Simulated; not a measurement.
Interstitial-substitutional diffusion of a fast metal impurity in a wafer (kick-out and dissociative mechanisms). Changing the wafer thickness d. Computed by a small Python program. Command: `OMP_NUM_THREADS=1 python calculate.py 3005879 3005880 out.jsonl kickout sweep`. One thread of a shared host (Intel(R) Xeon(R) Processor @ 2.30GHz), about 0.9 s of CPU time with the checks.

The metal moves as an interstitial A_i and dissolves on lattice sites either by kicking out a self-interstitial (A_i = A_s + I) or by filling a vacancy (A_i + V = A_s). With A_i at its solubility, local equilibrium and c = C_s/C_s*, self-interstitials and vacancies obey C_I/C_I* = 1/c and C_V/C_V* = c.

Inputs (values chosen for the exercise, loosely like those of gold in silicon):
```
quantity,value,unit
prefactor of D_i C_i*,2.3e+21,1/(cm s)
energy of D_i C_i*,3.01,eV
prefactor of D_I C_I*,1.5e+26,1/(cm s)
energy of D_I C_I*,4.97,eV
prefactor of D_V C_V*,4.8e+22,1/(cm s)
energy of D_V C_V*,4.14,eV
prefactor of the solubility C_s*,7.5e+22,1/cm^3
energy of C_s*,1.74,eV
temperature T,900,C
time t,16000,s
```

Constants: k_B = 8.617333262e-05 eV/K.

Method:
- Each transport product and the solubility is prefactor x exp(-energy/(k_B T)). D_A = D_i C_i*/C_s*, D_K = D_I C_I*/C_s*, D_F = D_V C_V*/C_s*.
- Temperatures in kelvin are T(C) + 273.15.
- Pure kick-out: the centre rises as c_m = (2/d) sqrt(pi D_K t) while c_m is small. Pure dissociative or sink-rich cases give erfc profiles with depth 2 sqrt(D_F t) or 2 sqrt(D_A t). The short time that the interstitial metal needs to fill the wafer is neglected.
- In defect-free silicon dc/dt = d/dx [(D_K/c^2 + D_F) dc/dx], c = 1 at both faces.
- Numerical solution on half the wafer: 70 cells graded towards the face (edges at (d/2)(j/70)^2.5), flux = -gradient of the potential u = -D_K/c + D_F c, start c = 1e-4, stiff integration with tolerance 1e-6; results hold three digits (further zeros are padding). Metal per area = 2 C_s* x integral of c over the half wafer.

One run for each value:
```
wafer thickness d (um),"centre value c, numerical","centre value c_m, closed form",metal dissolved per area (1/cm^2)
100,0.2380,0.23134,9.59e+12
150,0.1570,0.15422,1.05e+13
250,0.0934,0.09253,1.14e+13
400,0.0581,0.05783,1.23e+13
600,0.0387,0.03856,1.30e+13
900,0.0257,0.02570,1.36e+13
1400,0.0165,0.01652,1.43e+13
```

Over the rows, centre value c, numerical falls from 0.238 to 0.0165 (exponent d ln y / d ln x about -1.0 throughout); centre value c_m, closed form falls from 0.231 to 0.0165 (exponent d ln y / d ln x about -1.0 throughout); metal dissolved per area (1/cm^2) rises from 9.59e12 to 1.43e13 (exponent d ln y / d ln x 0.22 between the first rows and 0.11 between the last). The exponent of centre value c, numerical stays between -1.03 and -1.00, near -1: the faces are the only sinks.
